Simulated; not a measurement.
Low-temperature mobility of a two-dimensional electron gas with static screening. Changing the correlation length Lambda. Computed by a small Python program. Command: `OMP_NUM_THREADS=1 python calculate.py 3018797 3018798 out.jsonl twodeg sweep`. One thread of a shared host (Intel(R) Xeon(R) Processor @ 2.30GHz), about 0.05 s of CPU time with the checks.

One subband is filled, the gas is degenerate and scatters at the Fermi circle; one permittivity serves on both sides of the interface. All formulas are in SI units, masses times m_0. Piezoelectric and polar phonons are left out, and n_s is taken as set by a gate, independent of N_i.

Inputs (values chosen for the exercise, modelled on a ZnO heterojunction):
```
quantity                                        value    unit
in-plane mass m                                 0.307     m_0
mass across the layer m_z                       0.301     m_0
permittivity eps                                 8.42       -
valley degeneracy g_v                               1       -
sheet density n_s                             8.4e+11  1/cm^2
depletion charge N_d                          6.7e+10  1/cm^2
roughness height Delta                           0.56      nm
remote charge density N_i                     1.1e+12  1/cm^2
distance d of the charges from the interface       18      nm
density rho                                      5610  kg/m^3
sound velocity v_l                               6720     m/s
deformation potential D_A                         7.3      eV
temperature T                                      40       K
```

Wave function: ideal sheet. Roughness spectrum: Gaussian.

Constants: m_0 = 9.1093837015e-31 kg; e = 1.602176634e-19 C; eps_0 = 8.8541878128e-12 F/m; hbar = 1.054571817e-34 J s; k_B = 1.380649e-23 J/K.

Method:
- k_F = sqrt(2 pi n_s/g_v); E_F = hbar^2 k_F^2/(2 m); q_TF = g_v m e^2/(2 pi eps eps_0 hbar^2); Fang-Howard parameter b = [12 m_z e^2 (N_d + 11 n_s/32)/(eps eps_0 hbar^2)]^(1/3), mean depth 3/b; effective field F = e (N_d + n_s/2)/(eps eps_0).
- Form factors of a sheet of zero thickness: G(q) = 1, P(q) = exp(-q d). Dielectric function eps(q) = 1 + q_TF G(q)/q, with q = 2 k_F sin(theta/2).
- Roughness: <|U|^2> = (e F)^2 S(q), S = pi Delta^2 Lambda^2 exp(-q^2 Lambda^2/4).
- 1/tau_t = (m/(pi hbar^3)) int_0^pi (1 - cos theta) <|U|^2>/eps(q)^2 dtheta; the quantum rate 1/tau_q drops the factor (1 - cos theta); 200 Gauss-Legendre points in s with theta = pi s^2, s from 0 to 1; mu = e tau_t/m.
- Remote charges: <|U|^2> = N_i [e^2 P(q)/(2 eps eps_0 q)]^2.
- Unscreened deformation potential in equipartition: 1/tau = m D_A^2 k_B T I/(rho v_l^2 hbar^3), I = int |psi|^4 dz = 3 b/16 for the Fang-Howard function (used for both wave-function options); mu = e tau/m. Bloch-Grueneisen temperature T_BG = 2 hbar v_l k_F/k_B.
- At the Fermi circle the rates add, so 1/mu is the sum; sheet resistance 1/(n_s e mu); mean free path hbar k_F mu/e; the quantum time adds the rates 1/tau_q, with the isotropic acoustic rate e/(m mu).

One run for each value; columns: (1) correlation length Lambda (nm); (2) roughness mobility (cm^2/(V s)); (3) tau_t/tau_q, roughness; (4) mobility mu (cm^2/(V s)); (5) remote-charge mobility (cm^2/(V s)):
```
(1)           (2)     (3)    (4)         (5)
0.50   7.1083e+05   0.690  46158  2.7274e+05
0.86   2.4542e+05   0.692  41097  2.7274e+05
1.50   8.6111e+04   0.697  31377  2.7274e+05
4.50   2.0388e+04   0.778  14429  2.7274e+05
7.70   3.0390e+04   1.089  18810  2.7274e+05
13.00  1.4593e+05   2.932  36886  2.7274e+05
23.00  8.1933e+05   9.536  46558  2.7274e+05
40.00  4.1337e+06  28.717  48780  2.7274e+05
```

Give the missing row, correlation length Lambda (nm) = 2.60.

Computed row; columns: (1) correlation length Lambda (nm); (2) roughness mobility (cm^2/(V s)); (3) tau_t/tau_q, roughness; (4) mobility mu (cm^2/(V s)); (5) remote-charge mobility (cm^2/(V s)):
```
(1)          (2)    (3)    (4)         (5)
2.60  3.4772e+04  0.714  20401  2.7274e+05
```

Interpolating between the two neighbouring rows (the first column on a logarithmic scale, the others too where they are positive) misses most in roughness mobility (cm^2/(V s)), by 20 %. Over the rows, roughness mobility (cm^2/(V s)) goes from 711000 through a minimum among these rows, 20400 at 4.50, to 4.13e6; tau_t/tau_q, roughness rises from 0.690 to 28.7 (exponent d ln y / d ln x 0.0046 between the first rows and 2.0 between the last); mobility mu (cm^2/(V s)) goes from 46200 through a minimum among these rows, 14400 at 4.50, to 48800. At the low end the exponent of roughness mobility is -1.96, close to -2: short roughness, S proportional to Lambda^2. Roughness scatters most when k_F Lambda is of order 1, that is near Lambda = 4.4 nm: shorter roughness averages out, longer roughness deflects only through small angles.

Caution (all rows): k_B T exceeds a quarter of E_F, so scattering at the Fermi circle alone and zero-temperature screening are rough.

Extremes, crossings and ranges named in words are read from the listed rows.
